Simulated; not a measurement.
# Worked calculation: p-channel MOS with a buried SiGe layer: buried and surface channels

Computed by a small program: `OMP_NUM_THREADS=1 python calculate.py 2042012 2042013 out.jsonl`, one thread of a shared Intel Xeon 2.30GHz, about 0.02 s for the whole run. Printed values are rounded.

Gate, insulator, undoped silicon cap (tc), undoped SiGe layer (tw), n-type body with full ionisation. One permittivity for all semiconductor layers. u is the upward band bending at the top of the SiGe layer, where the buried holes p2 sit as a sheet; the surface holes p1 sit at the insulator. Each sheet is one two-dimensional band: p = D Vt ln(1 + exp(eta)), D = m m0 q/(pi hbar^2). E0 = Eg - Vt ln(Nc/Nd) is the height of the Fermi level above the valence edge in the neutral body. Cox = eps0 eox/tox.

Inputs (values chosen for the exercise); band and dielectric values close to those of silicon: temperature T = 350 K; band gap Eg = 1.13 eV; relative permittivity eps_r = 11.8; conduction-band density of states at T Nc = 3.48e19 cm^-3; relative permittivity of the gate insulator (close to aluminium oxide) eox = 8.83; insulator thickness tox = 3.8 nm; donor density of the body below the channel Nd = 3.4e17 cm^-3; flat-band voltage Vfb = 0.28 V; germanium fraction of the buried layer x = 0.54; valence-band offset per unit of x kv = 0.71 eV; silicon cap thickness tc = 1.8 nm; thickness of the SiGe layer tw = 4.2 nm; density-of-states mass of holes at the surface m1 = 0.6 m0; density-of-states mass of holes in the SiGe m2 = 0.35 m0; hole mobility at the surface u1 = 63 cm^2/(V s); hole mobility in the SiGe u2 = 180 cm^2/(V s); quantisation energy, taken equal in both channels Eq = 0.07 eV; gate voltage Vg = -0.92 V.

Constants: q = 1.602176634e-19 C, kB = 1.380649e-23 J/K, hbar = 1.054571817e-34 J s, m0 = 9.1093837015e-31 kg, Vt = kB T/q, eps0 = 8.8541878128e-14 F/cm where lengths are in cm. Results are converted to the units shown.

Range of the model: Fixed quantisation energies and sheet charges are rough: real levels rise with the field, and thin caps let the two channels merge.

## Starting value

u = 0.74 V.

u at the start = 0.74 V

## Iteration 1: new u

Depletion below the SiGe: u - Vt = q Nd W^2/(2 eps0 eps_r) + q Nd W tw/(eps0 eps_r); N_dep = Nd W; eta2 = (u + kv x - Eq - E0)/Vt; us = u + q (N_dep + p2) tc/(eps0 eps_r); eta1 = (us - Eq - E0)/Vt; Vg = Vfb - us - q (N_dep + p1 + p2)/Cox. Newton step u(new) = u - (Vg(u) - Vg)/s, s = dVg/du by central differences over 1e-6 V.

W = 48.1502 nm
N_dep = 1.63711e12 cm^-2
p2 = 9.72533e12 cm^-2
us = 1.05363 V
p1 = 4.43898e12 cm^-2
Vg(u) = -2.00413 V
s = -54.9472
u after iteration 1 = 0.720270 V

## Iteration 2: new u

As before.

W = 47.4222 nm
N_dep = 1.61236e12 cm^-2
p2 = 7.26803e12 cm^-2
us = 0.965392 V
p1 = 3.17138e11 cm^-2
Vg(u) = -1.40163 V
s = -17.0308
u after iteration 2 = 0.691990 V

## Course of the iteration

Stop when the step is below 1e-10 V, or after 40 iterations.

Course of the iteration:

| iteration | u before the step (V) | step (V) |
|---|---|---|
| 1 | 0.74 | -0.0197 |
| 2 | 0.720270 | -0.0283 |
| 3 | 0.691990 | -0.0103 |
| 4 | 0.681707 | -7.21e-4 |
| 5 | 0.680986 | -3.59e-6 |
| 6 | 0.680983 | -8.89e-11 |

Converged in 6 iterations.

## Hole sheets and mean mobility

converged u = 0.680983 V

Depletion below the SiGe: u - Vt = q Nd W^2/(2 eps0 eps_r) + q Nd W tw/(eps0 eps_r); N_dep = Nd W; eta2 = (u + kv x - Eq - E0)/Vt; us = u + q (N_dep + p2) tc/(eps0 eps_r); eta1 = (us - Eq - E0)/Vt; Vg = Vfb - us - q (N_dep + p1 + p2)/Cox. Share p2/(p1 + p2); mean mobility (u1 p1 + u2 p2)/(p1 + p2); field in the cap q (N_dep + p2)/(eps0 eps_r).

p2 = 3.35701e12 cm^-2
p1 = 2.34489e9 cm^-2
share in the SiGe = 99.9302 %
mean mobility = 179.918 cm^2/(V s)
field in the cap = 0.754324 MV/cm
drop across the cap = 0.135778 V

The drop across the cap is 0.354 of the offset kv x = 0.383 eV, so the surface is the shallower well for holes.
